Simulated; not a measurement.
# Interstitial-substitutional diffusion of a fast metal impurity in a wafer (kick-out and dissociative mechanisms), step by step

A worked calculation. Computed by a small Python program that keeps every step. Command: `OMP_NUM_THREADS=1 python calculate.py 3002180 3002181 out.jsonl kickout walk`. One thread of a shared host (Intel(R) Xeon(R) Processor @ 2.30GHz), about 0.3 s of CPU time with the checks. Intermediate numbers are printed to about 6 digits and carried at full precision; extremes and crossings named in words are read from the listed rows.

The metal moves as an interstitial A_i and dissolves on lattice sites either by kicking out a self-interstitial (A_i = A_s + I) or by filling a vacancy (A_i + V = A_s). With A_i at its solubility, local equilibrium and c = C_s/C_s*, self-interstitials and vacancies obey C_I/C_I* = 1/c and C_V/C_V* = c.

Inputs (values chosen for the exercise, loosely like those of a heavy transition metal in silicon):
```
quantity                            value      unit
prefactor of D_i C_i*               6e+22  1/(cm s)
energy of D_i C_i*                   3.07        eV
prefactor of D_I C_I*             1.1e+26  1/(cm s)
energy of D_I C_I*                   4.99        eV
prefactor of D_V C_V*             3.4e+22  1/(cm s)
energy of D_V C_V*                   4.14        eV
prefactor of the solubility C_s*  3.5e+24    1/cm^3
energy of C_s*                       2.08        eV
temperature T                        1000         C
wafer thickness d                     525        um
time t                              16000         s
```

Constants: k_B = 8.617333262e-05 eV/K.

## Effective diffusivities

Each transport product and the solubility is prefactor x exp(-energy/(k_B T)). D_A = D_i C_i*/C_s*, D_K = D_I C_I*/C_s*, D_F = D_V C_V*/C_s*. Temperatures in kelvin are T(C) + 273.15.

solubility C_s* = 2.04346e+16 1/cm^3

D_A = 2.06613e-06 cm^2/s

D_K = 9.50731e-11 cm^2/s

D_F = 6.80579e-11 cm^2/s

D_A is 13000 times D_K + D_F: in a crystal free of sinks, and as long as D_K/c stays well below D_A, the removal of self-interstitials or the supply of vacancies limits its uptake.

## Diffusivity against concentration

In defect-free silicon dc/dt = d/dx [(D_K/c^2 + D_F) dc/dx], c = 1 at both faces. D_K = D_I C_I*/C_s* and D_F = D_V C_V*/C_s*. The two terms are equal at c* = sqrt(D_K/D_F). Take c = 1, 0.5, 0.2, 0.1, 0.03 and 0.01.

c* = 1.18192

Effective diffusivity (cm^2/s):
```
c     kick-out term        total
1.00    9.50731e-11  1.63131e-10
0.50    3.80293e-10  4.48350e-10
0.20    2.37683e-09  2.44489e-09
0.10    9.50731e-09  9.57537e-09
0.03    1.05637e-07  1.05705e-07
0.01    9.50731e-07  9.50799e-07
```

c* exceeds 1, so kick-out leads at every c reached in in-diffusion.

## Closed forms

Pure kick-out: the centre rises as c_m = (2/d) sqrt(pi D_K t) while c_m is small. Pure dissociative or sink-rich cases give erfc profiles with depth 2 sqrt(D_F t) or 2 sqrt(D_A t). The short time that the interstitial metal needs to fill the wafer is neglected.

centre value c_m, closed form = 0.0832788

depth 2 sqrt(D_F t) = 20.8703 um

depth 2 sqrt(D_A t) = 3636.38 um

Caution: the depth 2 sqrt(D_A t) exceeds half the wafer, so in a sink-rich wafer the profiles from the two faces overlap and a single erfc no longer holds.

## Profile at time t

Numerical solution on half the wafer: 70 cells graded towards the face (edges at (d/2)(j/70)^2.5), flux = -gradient of the potential u = -D_K/c + D_F c, start c = 1e-4, stiff integration with tolerance 1e-6; results hold three digits (further zeros are padding). Metal per area = 2 C_s* x integral of c over the half wafer.

Profile:
```
depth (um)       c  erfc with D_F alone
0.53         0.965                0.971
1.3          0.916                 0.93
2.6          0.841                 0.86
7.9          0.614                0.592
26           0.308               0.0781
52           0.189             4.26e-04
100          0.122               < 1e-7
180         0.0905               < 1e-7
250         0.0835               < 1e-7
```

centre value c, numerical = 0.0834

metal dissolved per area = 1.74e+14 1/cm^2

c drops to 0.614 within 3 % of the half thickness and is 0.0834 at the centre: a U-shaped profile, since D_K/c^2 is small at the faces and large inside. The closed form gives 0.0833 at the centre.

Checks made by the program: numerical centre value without vacancies against the square-root law, at c_m = 0.03 (relative difference 3e-03).
